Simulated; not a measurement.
Worked calculation: finite square well with mass mismatch (envelope functions). Values are carried at full precision from step to step, so a last printed digit may differ when a step is redone from the rounded ones.

A square well of width L and depth V0, mass mw inside and mb outside, energies from the bottom of the well, c = hbar^2/2m0. k = sqrt(mw E/c), kappa = sqrt(mb (V0 - E)/c). psi and psi'/m are continuous at the walls (BenDaniel-Duke), so level n solves k L + 2 atan[(k/mw)/(kappa/mb)] = n pi.

Constants: hbar^2/2m0 = 3.80998211 eV angstrom^2.

Parameters, chosen for this exercise (near those of a GaAs well in AlAs, Gamma valley only: the X edge of AlAs, about 0.2 eV up, is left out; shifted at random, so the results belong to these values and not to a real crystal):
- L = 27 angstrom (well width)
- V0 = 0.965 eV (barrier height)
- mw = 0.0689 m0 (mass in the well)
- mb = 0.157 m0 (mass in the barrier)
- alpha_w = 0.52 1/eV (non-parabolicity in the well)
- alpha_b = 0.35 1/eV (non-parabolicity in the barrier)

## How many levels are bound

At E = V0 the arctangent equals pi/2, so level n is bound if k0 L > (n - 1) pi with k0 = sqrt(mw V0/c). Compare with the infinitely deep well, E1(hard) = c (pi/L)^2/mw.

k0 = 0.13210 1/angstrom
k0 L/pi = 1.1353
number of bound levels = 2
E1(hard) = 0.7486 eV

The count does not depend on mb. One more level binds at L = 47.6 angstrom.

## The lowest level by bisection

f(E) = k L + 2 atan[(k/mw)/(kappa/mb)] - pi rises with E. Twelve halvings of [0, V0]: keep the half in which f changes sign.

Bisection:
```
step,low (eV),high (eV),midpoint (eV),k,kappa,f
1,0.00000,0.96500,0.48250,0.09341,0.14101,1.3519
2,0.00000,0.48250,0.24125,0.06605,0.17270,0.0755
3,0.00000,0.24125,0.12062,0.04671,0.18653,-0.8436
4,0.12062,0.24125,0.18094,0.05720,0.17975,-0.3423
5,0.18094,0.24125,0.21109,0.06179,0.17626,-0.1254
6,0.21109,0.24125,0.22617,0.06395,0.17449,-0.0232
7,0.22617,0.24125,0.23371,0.06501,0.17359,0.0266
8,0.22617,0.23371,0.22994,0.06448,0.17404,0.0018
9,0.22617,0.22994,0.22806,0.06422,0.17426,-0.0106
10,0.22806,0.22994,0.22900,0.06435,0.17415,-0.0044
11,0.22900,0.22994,0.22947,0.06442,0.17410,-0.0013
12,0.22947,0.22994,0.22971,0.06445,0.17407,0.0003
```

After twelve halvings the bracket is V0/4096 = 0.236 meV wide.

## Bound levels

Solve the condition for each n (six at most). With A = cos(kL/2) for even and sin(kL/2) for odd levels, the probability in the barriers is Pb = (A^2/kappa)/(A^2/kappa + L/2 +/- sin(kL)/(2k)), + for even.

Levels:
```
n,parity,E (eV),k (1/angstrom),kappa (1/angstrom),Pb
1,even,0.2297,0.06445,0.17407,0.1015
2,odd,0.9102,0.12829,0.04753,0.5818
```

The lowest level lies at 31 % of the infinite-well value and decays into the barrier over 1/kappa = 5.7 angstrom. Above about 0.5 eV (from level 2 on) a parabolic band is a rough model.

## Mass in the plane and density of states

To first order in the in-plane energy, 1/m_par = (1 - Pb)/mw + Pb/mb for each subband. Each adds a step D = m_par/(2 pi c) to the density of states per area (spin included, one valley); 1/angstrom^2 = 1e16/cm^2.

Subbands:
```
n,m_par (m0),D (1e13/(eV cm^2))
1,0.0731,3.052
2,0.1023,4.273
```

## Levels with energy-dependent masses

Non-parabolic bands: mw is replaced by mw (1 + alpha_w E) and mb by mb (1 - alpha_b (V0 - E)), in k, kappa and the matching condition alike.

Solve the same condition with the energy-dependent masses, and list the shift from the parabolic levels that exist in both.

Levels:
```
n,E (eV),mass inside,mass outside,shift (meV)
1,0.2434,0.0776,0.1173,13.7
2,0.7971,0.0975,0.1478,-113.1
```

Level 1 moves by +13.7 meV and level 2 by -113.1 meV. The lighter mass deep in the barrier hardens the wall for low levels; the heavier mass in the well wins higher up.

## Checks

- Lowest level by finite differences (200 cells across the well) against the matching condition, eV: both 0.2297.

A small program: `OMP_NUM_THREADS=1 python calculate.py 1251491 1251492 out.jsonl`; about 0.01 s, one thread, shared Intel(R) Xeon(R) Processor @ 2.30GHz.
